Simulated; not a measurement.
# Photoconductance decay in a wafer: bulk and surface recombination modes, and iron detection by pair splitting, step by step

A worked calculation. Computed by a small Python program that keeps every step. Command: `OMP_NUM_THREADS=1 python calculate.py 3112483 3112484 out.jsonl pcd walk`. One thread of a shared host (Intel(R) Xeon(R) Processor @ 2.30GHz), about 0.01 s of CPU time with the checks. Intermediate numbers are printed to about 6 digits and carried at full precision; extremes and crossings named in words are read from the listed rows.

Both faces of the wafer have the same S; injection is low and all coefficients are constant. x runs from -W/2 to W/2.

Inputs (values chosen for the exercise, modelled on p-type silicon):

| quantity | value | unit |
|---|---|---|
| thickness W | 775 | micrometre |
| diffusivity D | 26 | cm^2/s |
| bulk lifetime tau_b without iron | 1800 | microsecond |
| surface recombination velocity S | 74000 | cm/s |
| absorption coefficient alpha | 550 | 1/cm |
| iron density [Fe] | 1.4e+10 | 1/cm^3 |
| electron cross section of Fe_i | 3e-15 | cm^2 |
| effective electron cross section of FeB | 4.3e-16 | cm^2 |
| thermal velocity v_th | 1.1e+07 | cm/s |
| boron density N_A | 3.4e+16 | 1/cm^3 |
| storage temperature T | 300 | K |

Constants: k_B = 8.617333262e-05 eV/K.

## Newton steps for the first mode

h = S W/(2 D). Solve f(b) = b sin b - h cos b = 0 from b = (pi/2) sqrt(h/(h + pi^2/4)), with f'(b) = (1 + h) sin b + b cos b; four steps.

h = 110.288

Steps:

| step | b | residual f(b) |
|---|---|---|
| 0 | 1.55351 | -3.52593e-01 |
| 1 | 1.55668 | 1.34240e-06 |
| 2 | 1.55668 | 0 |
| 3 | 1.55668 | 0 |
| 4 | 1.55668 | 0 |

## Decay rates of the even modes

Even modes cos(a x) obey b tan b = S W/(2 D) with b = a W/2, odd modes sin(a x) obey -b cot b = S W/(2 D); each decays at the rate 1/tau_b + D a^2.

The first four even modes: b, surface rate and decay time:

| n | b_n | surface rate D a^2 (1/s) | decay time (microsecond) |
|---|---|---|---|
| 0 | 1.5567 | 4.19595e+04 | 23.5211 |
| 1 | 4.6701 | 3.77639e+05 | 2.6441 |
| 2 | 7.7835 | 1.04902e+06 | 0.9528 |
| 3 | 10.8971 | 2.05613e+06 | 0.4862 |

## Effective lifetime

tau_eff is the decay time of the first mode. The surface time is 1/(D a^2) of that mode; shortcuts for it are W/(2 S), W^2/(pi^2 D) and their sum, whose error is sum/surface time - 1.

tau_eff = 23.5211 microsecond

surface time = 23.8325 microsecond

W/(2 S) = 0.523649 microsecond

W^2/(pi^2 D) = 23.4062 microsecond

error of the sum = 0.408262 %

tau_eff/tau_b = 0.0130673

The surfaces are fast, and diffusion to them sets the surface time. tau_eff is only 0.013 of tau_b, so it understates the bulk lifetime.

## Weights of the modes

Light from one face makes n(x, 0) proportional to exp(-alpha (x + W/2)). Only even modes carry the thickness average: weight c_n = [sin b/b] int n cos(a x) dx / (int cos^2(a x) dx x mean n), with int exp(-alpha (x + W/2)) cos(a x) dx = [alpha cos b (1 - E) + a sin b (1 + E)]/(alpha^2 + a^2), E = exp(-alpha W), and int cos^2 = W/2 + sin(2 b)/(2 a).

weights c_0 to c_5: 0.110359  0.105698  0.097430  0.087129  0.076264  0.065860

## The decay curve

Mean density = sum_n c_n exp(-t/tau_n) over 60 modes; the local decay time is -1/(d ln n/dt).

Decay:

| t / (W^2/(pi^2 D)) | t (microsecond) | mean density/start | local decay time (microsecond) |
|---|---|---|---|
| 0.02 | 0.4681 | 0.314048 | 1.1414 |
| 0.05 | 1.1703 | 0.210888 | 2.5699 |
| 0.10 | 2.3406 | 0.152606 | 4.9140 |
| 0.20 | 4.6812 | 0.109161 | 9.5633 |
| 0.50 | 11.7031 | 0.068365 | 20.5214 |
| 1.00 | 23.4062 | 0.040813 | 23.4525 |
| 2.00 | 46.8123 | 0.015082 | 23.5211 |

The local decay time goes from 1.14 to 23.5 microsecond against tau_eff = 23.5. Early on higher modes speed the decay, so a fit must start late.

## Iron from pair splitting

Low-injection rates add: 1/tau = 1/tau_eff + v_th sigma [Fe], with sigma of FeB before and of Fe_i after the pairs are split; [Fe] = C (1/tau_after - 1/tau_before), C = 1/(v_th (sigma_i - sigma_FeB)); a 1 % change needs about [Fe] = 0.01 C/tau_eff. The value for FeB is an effective one that includes re-emission from its level.

lifetime with pairs = 23.4845 microsecond

lifetime after splitting = 23.2682 microsecond

factor C = 3.53732e+13 microsecond/cm^3

drop of the lifetime = 0.920910 %

[Fe] for a 1 % change at this tau_eff = 1.50389e+10 1/cm^3

The other recombination paths cancel in the difference of rates, but they set how large the change is: 0.92 % is below a 1 % resolution.

## Pairs form again

Association time tau_a = 5.7e5 (T/N_A) exp(0.66 eV/(k_B T)) s with T in K and N_A in 1/cm^3 (an empirical form); the unpaired share is exp(-t/tau_a).

tau_a = 10.2536 min

time until 5 % have paired = 31.5566 s

time until 99 % have paired = 0.786996 h

Checks made by the program: Newton steps against bracketing (relative difference below 1e-10); sum of 400 weights (relative difference 3e-05).
